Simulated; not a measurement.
Sublimation growth of silicon carbide: vapour species, transport through an inert gas, growth rate and heat balance: one step, computed by a small program.

One-dimensional transport from source to seed; both surfaces are in equilibrium with SiC and carbon. Silicon is in excess in the vapour, so the carbon flux sets the growth. Molar volume of SiC 12.47 cm^3/mol; masses 28.09, 68.18 and 52.11 g/mol for Si, Si2C and SiC2.

Problem. Vapour at seed and source. log10(p_i/Pa) = A_i - B_i/T. Si/C = (p_Si + 2 p_Si2C + p_SiC2)/(p_Si2C + 2 p_SiC2); the carbon carried is p_Si2C + 2 p_SiC2.

Inputs (values chosen for the exercise, of the order of those over SiC in contact with graphite):
```
quantity,value,unit
A(Si),12.79,-
B(Si),27530,K
A(Si2C),14.93,-
B(Si2C),34210,K
A(SiC2),15.07,-
B(SiC2),34050,K
seed temperature T,2540,K
source less seed temperature,38,K
```

Give: pressures at the seed; pressures at the source; Si/C in the vapour at the seed; total at the source; ratio of carbon carried, source over seed.

Solution.

pressures at the seed (Pa): Si 89.42, Si2C 28.94, SiC2 46.18

pressures at the source (Pa): Si 129.2, Si2C 45.7, SiC2 72.8

Si/C in the vapour at the seed = 1.595

total at the source = 247.7 Pa

ratio of carbon carried, source over seed = 1.577

Si is the main species at the seed.
